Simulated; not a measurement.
Inside a calculation. Model: liquidus of a compound AB in a simple-solution melt, liquid-phase epitaxy and vapour pressures. Computed by a small Python program that keeps every step. Command: `OMP_NUM_THREADS=1 python calculate.py 3001814 3001815 out.jsonl liq35 walk`. One thread of a shared host (Intel(R) Xeon(R) Processor @ 2.30GHz), about 0.05 s of CPU time with the checks. Intermediate numbers are printed to about 6 digits and carried at full precision; extremes and crossings named in words are read from the listed rows.

x is the atom fraction of B in the melt. The melt is a simple solution: R T ln gamma_B = W (1 - x)^2, R T ln gamma_A = W x^2, W = a + b T. The solid AB is stoichiometric.

Inputs (values chosen for the exercise, modelled on GaP for the melt):
```
quantity                                   value       unit
melting point T_F                           1740          K
entropy of fusion S_F                       68.9  J/(mol K)
interaction a                               11.2     kJ/mol
interaction slope b                        -20.2  J/(mol K)
saturation temperature T                    1186          K
step dT                                      9.7          K
cooling rate c                              0.29      K/min
growth time t                                1.9        min
diffusivity in the melt D                8.8e-05     cm^2/s
molar volume of the melt V_L                12.8   cm^3/mol
lattice constant a0                        5.451   angstrom
melt depth w                                 3.8         mm
heat of evaporation of A                     254     kJ/mol
entropy of evaporation of A                  105  J/(mol K)
heat of evaporation of B as (1/2) B2        75.8     kJ/mol
entropy of evaporation of B as (1/2) B2     60.9  J/(mol K)
```

Growth programme: step cooling.

Constants: R = 8.314462618 J/(mol K); N_A = 6.02214076e+23 1/mol; k_B = 8.617333262e-05 eV/K.

## Solubility on the A-rich side

Liquidus (Vieland): f(x) = R T ln[4 x (1 - x)] + 2 W (1/2 - x)^2 + S_F (T_F - T) = 0. Newton steps with f' = (1 - 2x)[R T/(x (1 - x)) - 2 W], from the dilute estimate x = (1/4) exp[-(S_F (T_F - T) + W/2)/(R T)]; stop below 1e-13; f under 1e-6 shown as 0.

W = -12.7572 kJ/mol

Newton steps:
```
step           x     f (J/mol)   f' (J/mol)
1     0.00994860   1.52713e+02  1.00624e+06
2     0.00979683  -1.15992e+00  1.02160e+06
3     0.00979797  -6.62573e-05  1.02148e+06
4     0.00979797             0  1.02148e+06
```

solubility x = 0.00979797

The dilute estimate is 1.015 of the root. An ideal melt (W = 0) would dissolve x = 0.0052; the B-rich branch lies at 1 - x.

## Slope of the liquidus

dx/dT = -(df/dT)/f', df/dT = R ln[4 x (1 - x)] + 2 b (1/2 - x)^2 - S_F, f' = (1 - 2x)[R T/(x (1 - x)) - 2 W]. Concentrations: C_L = x N_A/V_L in the melt, C_S = 4/a0^3 in the solid; m = dT/dC_L.

dx/dT = 1.03401e-04 1/K

C_L = 4.60974e+20 1/cm^3

C_S = 2.46963e+22 1/cm^3

slope m = 2.05557e-19 K cm^3

apparent heat of solution k_B T^2 d ln x/dT = 1.27918 eV

## Layer thickness

Semi-infinite melt (Hsieh): step d = 2 dT sqrt(D t/pi)/(C_S m); ramp d = (4/3) c sqrt(D/pi) t^(3/2)/(C_S m); supercooling is their sum. A melt of depth w can give at most w (undercooling)/(C_S m).

thickness d = 2.15951 micrometre

largest thickness from this melt = 7.26091 micrometre

sqrt(D t)/w = 0.263579

The layer uses 30 % of what the melt could give.

## Three programmes

The formulas are those given above.

Thickness (micrometre):
```
t (min)     step         ramp  supercooling  sqrt(D t) (mm)
0.2      0.70064  2.79293e-03       0.70343         0.32496
0.5      1.10781  1.10400e-02       1.11885         0.51381
1.0      1.56668  3.12259e-02       1.59790         0.72664
2.0      2.21562  8.83201e-02       2.30394         1.02762
5.0      3.50320  3.49116e-01       3.85231         1.62481
10.0     4.95427  9.87448e-01       5.94171         2.29783
20.0     7.00639  2.79293e+00       9.79932         3.24962
```

Step cooling goes as t^(1/2), ramp cooling as t^(3/2); they are equal at t = 3 dT/(2 c) = 50.2 min. The local exponent of their sum runs from 0.51 to 0.72. Rows with sqrt(D t) above about half the depth of 3.8 mm are overestimates.

## Vapour pressures and congruent evaporation

Over the A-rich liquidus: p_A = gamma_A (1 - x) exp(S_A/R - H_A/(R T)), p_B2 = [gamma_B x exp(S_B/R - H_B/(R T))]^2, in bar. Free evaporation is congruent while the A flux over this liquidus is at least the B flux; with A and B2 taken as equal in mass for the estimate, T_c solves p_A = 2 p_B2.

log10 p_A = -5.70643

log10 p_B2 = -5.43420

congruent temperature T_c = 1076.75 K

T is above T_c: in vacuum B leaves faster and droplets of A form unless a B flux is supplied.

## The liquidus

The formulas are those given above.

Solubility; ideal: W = 0; dilute: (1/4) exp[-(S_F (T_F - T) + W/2)/(R T)]:
```
T (K)            x        ideal       dilute  W (kJ/mol)
870    9.78035e-05  6.29609e-05  9.78108e-05     -6.3740
1009   1.06592e-03  6.17847e-04  1.06727e-03     -9.1818
1148   6.46596e-03  3.49610e-03  6.52867e-03    -11.9896
1288   2.60842e-02  1.38364e-02  2.72540e-02    -14.8176
1427   7.50644e-02  4.24004e-02  8.53359e-02    -17.6254
1566   1.68972e-01  1.12127e-01  2.18190e-01    -20.4332
1670   2.87046e-01  2.29149e-01  3.97643e-01    -22.5340
1723   3.94792e-01  3.59903e-01  5.25078e-01    -23.6046
```

x over the ideal value is 1.55 in the first row and 1.10 in the last, and lies between 1.10 and 1.89: W > 0 lowers the solubility and W < 0 raises it, by about exp(-W/(2 R T)) when dilute. The dilute form is within 5 % in 4 of the eight rows. Near T_F the liquidus closes as a parabola about x = 1/2.

Checks made by the program: x against bracketed root finding (relative difference below 1e-10).
